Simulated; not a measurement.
Gas equilibrium in the Si-H-Cl system over solid silicon: deposition, etching and selectivity: one step, computed by a small program. Command: `OMP_NUM_THREADS=1 python calculate.py 3029560 3029561 out.jsonl sicl walk`. One thread of a shared host (Intel(R) Xeon(R) Processor @ 2.30GHz), about 0.2 s of CPU time with the checks.

Ideal gas over pure silicon; species H2, HCl, SiCl4, SiHCl3, SiH2Cl2, SiCl2; Cl2 and SiH4 are negligible. Pressures in bar.

Problem. Equilibrium constants. K_i = exp[-(dH_i - T dS_i)/(R T)]. Eliminating Cl2 with HCl, a species SiH_a Cl_c has p = K_i K_HCl^(-c) p(HCl)^c p(H2)^((a - c)/2) =: Q_i p(HCl)^c p(H2)^((a - c)/2).

Inputs (values chosen for the exercise, modelled on the Si-H-Cl system): temperature T = 1180 K.

Silicon source: SiH2Cl2.

dH of formation from Si, H2, Cl2 (kJ/mol): HCl -94.87, SiCl4 -660.5, SiHCl3 -499.5, SiH2Cl2 -324.4, SiCl2 -171

dS of formation (J/(mol K)): HCl 6.14, SiCl4 -126, SiHCl3 -103, SiH2Cl2 -93.3, SiCl2 35.8

Constants: R = 8.314462618 J/(mol K).

Give: log10 K_i; log10 Q_i.

Solution.

log10 K_i: HCl 4.52, SiCl4 22.66, SiHCl3 16.73, SiH2Cl2 9.49, SiCl2 9.44

log10 Q_i: SiCl4 4.575, SiHCl3 3.170, SiH2Cl2 0.446, SiCl2 0.399
